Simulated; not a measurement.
Inside a calculation: virtual-crystal alloy A(1-x)B(x) in sp3s* tight binding. Values are carried at full precision from step to step, so a last printed digit may differ when a step is redone from the rounded ones.

Virtual crystal: a(x) = (1 - x) aA + x aB (Vegard); the six levels are averaged linearly; the seven couplings follow Harrison's rule, V(x) a(x)^2 = (1 - x) V_A aA^2 + x V_B aB^2. No spin-orbit coupling and no disorder. Gaps are measured from the top of the valence band at Gamma; the Delta value is the minimum on (kx,0,0) for kx from 0.5 to 1.

Values chosen for the exercise (A near a published set for GaAs, B for AlAs; such sets place X and L only to about 0.5 eV; shifted at random, so the results belong to these values and not to a real crystal):

| symbol | value | unit | meaning |
|---|---|---|---|
| aA | 5.648 | angstrom | lattice constant of A |
| aB | 5.665 | angstrom | of B |
| pA | (-8.345, 1.045, -2.663, 3.673, 8.566, 6.763, -6.462, 1.956, 5.082, 4.488, 5.787, 4.842, 4.797) | eV | order Esa, Epa, Esc, Epc, Exa, Exc, Vss, Vxx, Vxy, Vsapc, Vscpa, Vxapc, Vpaxc |
| pB | (-7.536, 0.986, -1.16, 3.584, 7.511, 6.711, -6.653, 1.88, 4.283, 5.109, 5.514, 4.513, 5.001) | eV | the same for B |
| x | 0.69 |  | fraction of B |

## Parameters of the alloy

Form a(x) and the thirteen parameters.

a(x) = 5.6597 angstrom

parameters (eV): Esa -7.7868, Epa 1.0043, Esc -1.6259, Epc 3.6116, Exa 7.8380, Exc 6.7271, Vss -6.5940, Vxx 1.9035, Vxy 4.5297, Vsapc 4.9173, Vscpa 5.5983, Vxapc 4.6146, Vpaxc 4.9380

Against a plain linear average the 1/a^2 rule changes Vss by -0.3 meV and Vxy by -1.0 meV.

## Levels at Gamma

The parameters stand in the order Esa, Epa, Esc, Epc, Exa, Exc, Vss, Vxx, Vxy, Vsapc, Vscpa, Vxapc, Vpaxc. At k = 0 the s levels are the roots of [[Esa, Vss], [Vss, Esc]] and the p levels those of [[Epa, Vxx], [Vxx, Epc]]; the direct gap runs from the lower p root to the lower of the two upper roots.

s roots (eV): -11.9844  2.5717

p roots (eV): 0.0008  4.6150

direct gap = 2.5709 eV

The lowest empty level at Gamma is s-like.

## The Hamiltonian at L

sp3s* tight binding, nearest neighbours only: anion (a) at 0, cation (c) at a/4 (1,1,1), orbitals s, px, py, pz, s* on each; k in units of 2 pi/a. With phases e_j = exp(i (pi/2) k.n_j) for n = (1,1,1), (1,-1,-1), (-1,1,-1), (-1,-1,1): g0 = (e1+e2+e3+e4)/4, g1 = (e1+e2-e3-e4)/4, g2 = (e1-e2+e3-e4)/4, g3 = (e1-e2-e3+e4)/4. The diagonal holds the levels Esa, Epa, Exa (s*) and Esc, Epc, Exc. Anion-cation block: <sa|sc> = Vss g0; <sa|xc> = Vsapc g1; <xa|sc> = -Vscpa g1; <xa|xc> = Vxx g0; <xa|yc> = <ya|xc> = Vxy g3, <xa|zc> = <za|xc> = Vxy g2, <ya|zc> = <za|yc> = Vxy g1; <s*a|xc> = Vxapc g1; <xa|s*c> = -Vpaxc g1; y and z take g2 and g3 in place of g1; s-s* and s*-s* vanish.

k = (1/2,1/2,1/2); parameters in the order Esa, Epa, Esc, Epc, Exa, Exc, Vss, Vxx, Vxy, Vsapc, Vscpa, Vxapc, Vpaxc.

g0, g1, g2, g3: 0.3536-0.3536i  -0.3536+0.3536i  -0.3536+0.3536i  -0.3536+0.3536i

H (eV):
```
                  sa               xa               ya               za              s*a               sc
sa           -7.7868                0                0                0                0  -2.3313+2.3313i
xa                 0           1.0043                0                0                0   1.9793-1.9793i
ya                 0                0           1.0043                0                0   1.9793-1.9793i
za                 0                0                0           1.0043                0   1.9793-1.9793i
s*a                0                0                0                0           7.8380                0
sc   -2.3313-2.3313i   1.9793+1.9793i   1.9793+1.9793i   1.9793+1.9793i                0          -1.6259
xc   -1.7385-1.7385i   0.6730+0.6730i  -1.6015-1.6015i  -1.6015-1.6015i  -1.6315-1.6315i                0
yc   -1.7385-1.7385i  -1.6015-1.6015i   0.6730+0.6730i  -1.6015-1.6015i  -1.6315-1.6315i                0
zc   -1.7385-1.7385i  -1.6015-1.6015i  -1.6015-1.6015i   0.6730+0.6730i  -1.6315-1.6315i                0
s*c                0   1.7459+1.7459i   1.7459+1.7459i   1.7459+1.7459i                0                0

                  xc               yc               zc             s*c
sa   -1.7385+1.7385i  -1.7385+1.7385i  -1.7385+1.7385i               0
xa    0.6730-0.6730i  -1.6015+1.6015i  -1.6015+1.6015i  1.7459-1.7459i
ya   -1.6015+1.6015i   0.6730-0.6730i  -1.6015+1.6015i  1.7459-1.7459i
za   -1.6015+1.6015i  -1.6015+1.6015i   0.6730-0.6730i  1.7459-1.7459i
s*a  -1.6315+1.6315i  -1.6315+1.6315i  -1.6315+1.6315i               0
sc                 0                0                0               0
xc            3.6116                0                0               0
yc                 0           3.6116                0               0
zc                 0                0           3.6116               0
s*c                0                0                0          6.7271
```

## Levels at L

Diagonalise H; four bands are filled. The top of the valence band is the lower p root at Gamma.

levels (eV): -10.4558  -6.3469  -1.1628  -1.1628  2.3891  3.5503  5.7786  5.7786  9.2184  11.4133

gap from the valence top to L = 2.3882 eV

## The three valleys

The same at Gamma, along Delta and at L.

gaps (eV): Gamma 2.5709, Delta 2.2196, L 2.3882

position of the Delta minimum = 0.884 2 pi/a

In this model the alloy is indirect, with its lowest valley at the Delta line and the next 169 meV above. So small a spacing lies within the error of the model, so its order says little about the real alloy. The bowing from disorder and bond relaxation, left out here, lowers real gaps, by tenths of an eV in badly matched pairs.

## Checks

- Direct gap from the blocks against the full matrix: both 2.57088.

Computed by a small Python program: `OMP_NUM_THREADS=1 python calculate.py 1482308 1482309 out.jsonl` (the numbers bound the seed that draws the inputs); one thread of a shared host (Intel(R) Xeon(R) Processor @ 2.30GHz), about 0.07 s for the whole set of steps.
